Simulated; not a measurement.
Worked calculation: transient enhanced diffusion after implantation: plus-n interstitials, dissolving clusters and loss to the surface. Computed by a small Python program that keeps every step. Command: `OMP_NUM_THREADS=1 python calculate.py 3022983 3022984 out.jsonl ted walk`. One thread of a shared host (Intel(R) Xeon(R) Processor @ 2.30GHz), about 0.01 s of CPU time with the checks. Intermediate numbers are printed to about 7 digits and carried at full precision; extremes and crossings named in words are read from the listed rows.

The implant leaves n Q interstitials in clusters at depth R_p. While clusters last they hold the free interstitials at a supersaturation S = C_I/C_I*; interstitials drain to the surface, and the part f_I of the dopant diffusion that uses interstitials speeds up in proportion to S.

Inputs (values chosen for the exercise, modelled on arsenic in silicon):
```
quantity                                        value      unit
dopant prefactor D0                              8.29    cm^2/s
dopant activation energy E                       3.99        eV
interstitial share f_I of the diffusion           0.4         -
prefactor of D_I C_I*                         1.9e+26  1/(cm s)
activation energy of D_I C_I*                    4.99        eV
prefactor S0 of the supersaturation           0.00012         -
energy E_S of the supersaturation                1.65        eV
implant dose Q                                8.6e+13    1/cm^2
interstitials kept per ion n                      1.2         -
depth of the damage R_p                            19        nm
surface recombination length L_s                   20        nm
starting width of the dopant profile sigma_0      4.6        nm
anneal (peak) temperature T                       725         C
hold time t                                      3000         s
```

Anneal: isothermal.

Constants: k_B = 8.617333262e-05 eV/K.

## Rates at the anneal temperature

D* = D0 exp(-E/(k_B T)); D_I C_I* = P0 exp(-E_I/(k_B T)); S = 1 + S0 exp(E_S/(k_B T)); flux to the surface J = D_I C_I* (S - 1)/(R_p + L_s); D/D* = f_I S + (1 - f_I)/S, taking vacancies as depleted to 1/S. 1 nm = 1e-7 cm. Temperatures in kelvin are T(C) + 273.15.

equilibrium diffusivity D* = 5.923379e-20 cm^2/s

D_I C_I* = 12.12410 1/(cm s)

supersaturation S = 25718.44

flux J = 7.994892e+10 1/(cm^2 s)

enhancement D/D* = 10287.37

## Duration and total effect at this temperature

The clusters last tau = n Q/J. If they dissolve fully at this T, the extra budget is (D/D* - 1) D* tau.

duration tau = 1290.824 s

extra budget if complete = 7.865004e-13 cm^2

For f_I S well above 1 this is f_I n Q (R_p + L_s) D*/(D_I C_I*) = 7.87e-13 cm^2, which does not depend on S.

## The anneal

Isothermal: T is constant for the time t. Integrate dN/dt = -J while N > 0 from N = n Q, and d(Dt)/dt = D* (D/D*) while N > 0, D* afterwards; sigma^2 = sigma_0^2 + 2 (Dt).

budget (Dt) with the transient = 7.866781e-13 cm^2

budget without it = 1.777014e-16 cm^2

share of interstitials left = 0

final width sigma = 13.36023 nm

width without the transient = 4.603861 nm

The clusters are gone before the end. The budget is 4430 times the equilibrium one. Caution: at doses this high heavy ions amorphise the silicon, boron forms immobile clusters with interstitials, and loops may form; each changes the number of interstitials released. Caution: a constant S is a simplification: real clusters ripen, so S falls during the anneal; extrinsic diffusion, dopant clustering and the effect of the surface on the dopant profile are ignored.

## Complete anneals at different temperatures

Each row is isothermal and lasts just tau = n Q/J; total budget D* (D/D*) tau, equilibrium part D* tau; sigma^2 = sigma_0^2 + 2 (Dt).

Removing all clusters:
```
T (C)             S       tau (s)  total budget (cm^2)  equilibrium part (cm^2)  sigma (nm)
700    4.209792e+04  3.500265e+03         1.060340e-12             6.296869e-17    15.27181
750    1.609500e+04  4.998100e+02         5.920786e-13             9.196622e-17    11.81422
800    6.730610e+03  8.556116e+01         3.490739e-13             1.296591e-16     9.53807
850    3.042103e+03  1.713944e+01         2.157396e-13             1.772947e-16     8.01922
900    1.471540e+03  3.937660e+00         1.389433e-13             2.360506e-16     6.99633
950    7.556074e+02  1.020240e+00         9.279160e-14             3.070092e-16     6.30225
1000   4.090602e+02  2.939246e-01         6.400045e-14             3.911397e-16     5.82753
1050   2.321566e+02  9.302863e-02         4.543770e-14             4.892865e-16     5.49978
1100   1.374781e+02  3.201711e-02         3.311628e-14             6.021624e-16     5.27098
```

tau falls by a factor 110000 from the first row to the last, with an activation energy near E_I - E_S = 3.34 eV. The total budget goes from 1.06e-12 to 3.31e-14 cm^2: a hotter anneal gives less diffusion, as D*/(D_I C_I*) falls with an energy E_I - E = 1.00 eV. This is why damage is removed hot and fast.

Checks made by the program: budget against direct integration (relative difference below 1e-10).
